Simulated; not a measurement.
Silicon, its oxide and volatile SiO: active and passive oxidation, oxide removal in vacuum and hydrogen. From one set of inputs to another, one input at a time. Computed by a small Python program. Command: `OMP_NUM_THREADS=1 python calculate.py 3031749 3031750 out.jsonl sioeq ladder`. One thread of a shared host (Intel(R) Xeon(R) Processor @ 2.30GHz), about 0.01 s of CPU time with the checks.

Ideal gases, pure solids, standard pressure 1e5 Pa; N_Si = 49.9 atoms/nm^3, N_ox = 22.1 SiO2/nm^3, masses SiO 44.085 u and O2 31.998 u.

The inputs printed are set A. Inputs not listed in the table keep their values of set A, so the rows need not describe a real material.

Inputs (values chosen for the exercise, modelled on the Si-O-H system):

| quantity | value | unit |
|---|---|---|
| dH of Si + SiO2 -> 2 SiO(g) | 686.4 | kJ/mol |
| dS of Si + SiO2 -> 2 SiO(g) | 333 | J/(mol K) |
| temperature T | 1110 | K |
| total pressure p | 1000 | Pa |
| oxidant fraction y | 0.012 | ppm |
| gas diffusivity of the oxidant at 273 K and 1e5 Pa | 0.16 | cm^2/s |
| diffusivity ratio D(SiO)/D(oxidant) | 0.59 | - |
| boundary layer delta | 0.54 | cm |
| oxide thickness d | 1.3 | nm |
| evaporation coefficient alpha of SiO | 0.0041 | - |

Ambient: O2 in an inert gas.

Constants: R = 8.314462618 J/(mol K); u = 1.6605390666e-27 kg; k_B = 1.380649e-23 J/K.

Method:
- At the Si/SiO2 contact p_eq(SiO) = 1e5 Pa x exp[-(dH - T dS)/(2 R T)]. Free evaporation: flux = alpha p_eq/sqrt(2 pi M k_B T); two SiO remove one SiO2, so the oxide thins at flux/(2 N_ox).
- Wagner's model: across one boundary layer the oxidant flows in and SiO out, 2 Si + O2 -> 2 SiO, so p_SiO(surface) = 2 p_ox/ratio of diffusivities. Oxide forms when this reaches p_eq: p_c = (1/2) [D(SiO)/D(ox)] p_eq. D = D0 (T/273)^1.75 (1e5/p); etch rate when active = 2 D p_ox/(delta k_B T N_Si). The oxidant pressure at the surface is taken as zero.
- p_ox = y p.

Each row keeps all changes above it:

| input moved | from | to | p_eq(SiO) (Pa) | critical pressure p_c (Pa) | temperature above which the surface stays bare (K) |
|---|---|---|---|---|---|
| set A | - | - | 3.5223e-03 | 1.0391e-03 | 991.1 |
| boundary layer delta (cm) | 0.54 | 0.83 | 3.5223e-03 | 1.0391e-03 | 991.1 |
| temperature T (K) | 1110 | 1340 | 2.0838e+00 | 6.1472e-01 | 991.1 |
| dS of Si + SiO2 -> 2 SiO(g) (J/(mol K)) | 333 | 329 | 1.6383e+00 | 4.8329e-01 | 996.9 |
| gas diffusivity of the oxidant at 273 K and 1e5 Pa (cm^2/s) | 0.16 | 0.22 | 1.6383e+00 | 4.8329e-01 | 996.9 |
| evaporation coefficient alpha of SiO | 0.0041 | 0.048 | 1.6383e+00 | 4.8329e-01 | 996.9 |
| oxidant fraction y (ppm) | 0.012 | 82 | 1.6383e+00 | 4.8329e-01 | 1267.0 |
| total pressure p (Pa) | 1000 | 10000 | 1.6383e+00 | 4.8329e-01 | 1363.4 |

p_eq(SiO) goes from 0.00352 to 1.64, a factor 465 in all. The largest single move comes from temperature T (a factor 592). Critical pressure p_c goes from 0.00104 to 0.483, a factor 465 in all. The largest single move comes from temperature T (a factor 592). Temperature above which the surface stays bare goes from 991 to 1360, a factor 1.38 in all. The largest single move comes from oxidant fraction y (a factor 1.27). The single moves hold for this order of the switches; the total does not depend on the order.

Caution (rows total pressure p): near the boundary oxide covers the surface in patches, and roughening and pitting are worst.

Extremes, crossings and ranges named in words are read from the listed rows.
